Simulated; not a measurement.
Worked calculation: silicon, its oxide and volatile SiO: active and passive oxidation, oxide removal in vacuum and hydrogen. Computed by a small Python program that keeps every step. Command: `OMP_NUM_THREADS=1 python calculate.py 3031616 3031617 out.jsonl sioeq walk`. One thread of a shared host (Intel(R) Xeon(R) Processor @ 2.30GHz), about 0.01 s of CPU time with the checks. Intermediate numbers are printed to about 6 digits and carried at full precision; extremes and crossings named in words are read from the listed rows.

Ideal gases, pure solids, standard pressure 1e5 Pa; N_Si = 49.9 atoms/nm^3, N_ox = 22.1 SiO2/nm^3, masses SiO 44.085 u and O2 31.998 u.

Inputs (values chosen for the exercise, modelled on the Si-O-H system):
```
quantity                              value       unit
dH of Si + SiO2 -> 2 SiO(g)           698.2     kJ/mol
dS of Si + SiO2 -> 2 SiO(g)             340  J/(mol K)
temperature T                          1020          K
total pressure p                          1         Pa
oxidant fraction y                     2600        ppm
sticking coefficient s                0.073          -
oxide thickness d                       1.4         nm
evaporation coefficient alpha of SiO  0.013          -
```

Ambient: O2 at low pressure (molecular flow).

Constants: R = 8.314462618 J/(mol K); u = 1.6605390666e-27 kg; k_B = 1.380649e-23 J/K; e = 1.602176634e-19 C; N_A = 6.02214076e+23 1/mol.

## SiO pressure over Si and SiO2

At the Si/SiO2 contact p_eq(SiO) = 1e5 Pa x exp[-(dH - T dS)/(2 R T)]. Free evaporation: flux = alpha p_eq/sqrt(2 pi M k_B T); two SiO remove one SiO2, so the oxide thins at flux/(2 N_ox).

p_eq(SiO) = 1.00578e-04 Pa

evaporation flux = 0.0162459 1/(nm^2 s)

thinning rate = 3.67555e-04 nm/s

time to remove the oxide in vacuum = 3808.95 s

p_eq rises a decade for each 57 K. Caution: real oxides go by voids that nucleate and spread, which takes longer than uniform thinning.

## Active or passive

At the Si/SiO2 contact p_eq(SiO) = 1e5 Pa x exp[-(dH - T dS)/(2 R T)]. Molecular flow: each O2 that sticks makes two SiO. The surface stays bare (active) while 2 s p_ox/sqrt(M_O2) < alpha p_eq/sqrt(M_SiO), so p_c = alpha p_eq sqrt(M_O2/M_SiO)/(2 s). Etch rate when active = 2 s x flux of O2/N_Si. p_ox = y p.

oxidant pressure p_ox = 0.0026 Pa

critical pressure p_c = 7.62973e-06 Pa

p_ox/p_c = 340.772

etch rate at min(p_ox, p_c) = 0.0195342 nm/min

temperature above which the surface stays bare = 1188.34 K

Passive: oxide covers the surface; the rate given is the largest active one, reached just below p_c.

## Removing the oxide in this ambient

The net loss of SiO is the evaporation flux alpha p_eq/sqrt(2 pi M k_B T) times (1 - p_ox/p_c); time = 2 N_ox d/flux; none if the net flux is not positive (shown as 0).

net flux of SiO = 0 1/(nm^2 s)

bake time = 0 s

The oxide cannot be removed at this T.

## The boundary against temperature

The formulas are those given above.

Boundary:
```
T (K)  p_eq(SiO) (Pa)     p_c (Pa)  largest etch rate, at p_ox = p_c (nm/min)  state at p_ox
973       1.37708e-05  1.04464e-06                                2.73838e-03        passive
1048      3.02091e-04  2.29163e-05                                5.78829e-02        passive
1123      4.38708e-03  3.32799e-04                                8.12042e-01        passive
1198      4.55739e-02  3.45719e-03                                8.16734e+00         active
1273      3.59316e-01  2.72573e-02                                6.24675e+01         active
1348      2.25137e+00  1.70787e-01                                3.80360e+02         active
1423      1.16255e+01  8.81894e-01                                1.91161e+03         active
1498      5.09308e+01  3.86355e+00                                8.16239e+03         active
```

From 973 to 1498 K the tolerated oxidant rises by 6.6 decades, with the slope dH/2 = 3.62 eV. The given ambient is active in 5 of the eight rows. At 973 K a bare surface needs under 1.0e-6 Pa of oxidant, which is why cool epitaxy needs ultraclean gas, low pressure or high vacuum. Caution: above about 1 Pa the flow is no longer molecular, so the hottest rows are out of range.

Checks made by the program: van 't Hoff slope (relative difference below 1e-10).
